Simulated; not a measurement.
Crystal pulling from the melt: segregation, interface stability, heat balance and point-defect regime. Changing the pull rate V. Computed by a small Python program. Command: `OMP_NUM_THREADS=1 python calculate.py 3019683 3019684 out.jsonl pull sweep`. One thread of a shared host (Intel(R) Xeon(R) Processor @ 2.30GHz), about 0.03 s of CPU time with the checks.

A dilute solute; steady pulling with a flat interface unless it is found unstable.

Inputs (values chosen for the exercise, modelled on antimony in silicon):

| quantity | value | unit |
|---|---|---|
| equilibrium coefficient k0 | 0.023 | - |
| initial melt concentration C0 | 7e+18 | 1/cm^3 |
| diffusivity in the melt D | 0.00025 | cm^2/s |
| kinematic viscosity nu | 0.0026 | cm^2/s |
| crystal rotation | 2 | rpm |
| gradient in the melt G_L | 3.9 | K/cm |
| solid conductivity k_S | 22.1 | W/(m K) |
| melt conductivity k_L | 65.1 | W/(m K) |
| latent heat per volume L | 4120 | J/cm^3 |
| melting point T_m | 1685 | K |
| interface energy gamma | 0.43 | J/m^2 |
| frozen fraction g | 0.55 | - |
| critical ratio xi_c | 0.14 | mm^2/(min K) |

Loss from the melt surface: none.

Constants: k_B = 1.380649e-23 J/K.

Method:
- delta = 1.61 D^(1/3) nu^(1/6) omega^(-1/2), omega = 2 pi rpm/60; k_eff = k0/[k0 + (1 - k0) exp(-V delta/D)] (Burton, Prim and Slichter); the melt at the interface is enriched by k_eff/k0.
- Axial profile: C_s = k_eff C0 (1 - g)^(k_eff - 1); bulk melt C_L = C_s/k_eff. Usable fraction: the g at which C_s has changed by 30 % from its first value (0.99 at most).
- k_S G_S = k_L G_L + L V; the largest rate for this G_S, with G_L = 0, is k_S G_S/L. Voronkov: the crystal grows vacancy-rich if V/G_S > xi_c and interstitial-rich if below; at fixed G_L the neutral rate solves V = xi_c G_S(V).
- Liquidus slope per concentration (van 't Hoff): |m| = k_B T_m^2 (1 - k0)/L. Solute gradient at the interface: G_C = (V/D) C_s (1 - k0)/k0. Constitutional supercooling sets in when |m| G_C > G_L. Critical C_s from the equality.
- Mullins-Sekerka for a thick solute layer: a ripple of wave number w grows if S(w) = -Gam w^2 - G* + |m| G_C (w* - V/D)/(w* - (1 - k0) V/D) > 0, Gam = gamma T_m/L, G* = (k_S G_S + k_L G_L)/(k_S + k_L), w* = V/(2D) + sqrt((V/(2D))^2 + w^2).
- The critical C_s is that at which the maximum of S over w is zero.

One run for each value:

| pull rate V (mm/min) | k_eff | V/G_S (mm^2/(min K)) | critical C_s (1/cm^3) | critical C_s, Mullins-Sekerka (1/cm^3) | gradient in the solid G_S (K/cm) |
|---|---|---|---|---|---|
| 0.10 | 0.02426 | 0.06852 | 1.4815e+19 | 2.5154e+19 | 14.60 |
| 0.15 | 0.02492 | 0.09289 | 9.8768e+18 | 1.7776e+19 | 16.15 |
| 0.36 | 0.02787 | 0.15877 | 4.1153e+18 | 9.1689e+18 | 22.67 |
| 0.55 | 0.03084 | 0.19246 | 2.6937e+18 | 7.0453e+18 | 28.58 |
| 0.84 | 0.03596 | 0.22348 | 1.7637e+18 | 5.6569e+18 | 37.59 |
| 1.30 | 0.04579 | 0.25058 | 1.1396e+18 | 4.7262e+18 | 51.88 |
| 2.00 | 0.06579 | 0.27163 | 7.4076e+17 | 4.1329e+18 | 73.63 |
| 3.00 | 0.10858 | 0.28653 | 4.9384e+17 | 3.7674e+18 | 104.70 |

Give the missing row, pull rate V (mm/min) = 0.23.

Computed row; columns: (1) pull rate V (mm/min); (2) k_eff; (3) V/G_S (mm^2/(min K)); (4) critical C_s (1/cm^3); (5) critical C_s, Mullins-Sekerka (1/cm^3); (6) gradient in the solid G_S (K/cm):
```
(1)       (2)      (3)         (4)         (5)    (6)
0.23  0.02601  0.12343  6.4414e+18  1.2644e+19  18.63
```

Interpolating between the two neighbouring rows (the first column on a logarithmic scale, the others too where they are positive) misses most in gradient in the solid G_S (K/cm), by 2.3 %. Over the rows, k_eff rises from 0.0243 to 0.109 (exponent d ln y / d ln x 0.066 between the first rows and 1.2 between the last); V/G_S (mm^2/(min K)) rises from 0.0685 to 0.287 (exponent d ln y / d ln x 0.75 between the first rows and 0.13 between the last); critical C_s (1/cm^3) falls from 1.48e19 to 4.94e17 (exponent d ln y / d ln x about -1.00 throughout). The exponent of critical C_s stays at -1: G_C is proportional to V. V/G_S grows more slowly than V because latent heat steepens G_S; its ceiling is k_S/L = 0.322 mm^2/(min K). It passes xi_c between 0.230 and 0.360 mm/min.

Caution (rows 0.100, 0.150, 0.230, 0.360, 0.550, 0.840, 1.30, 2.00): the onset wavelength exceeds the stirred boundary layer, so flow cuts off the solute field assumed in this theory.

Extremes, crossings and ranges named in words are read from the listed rows.
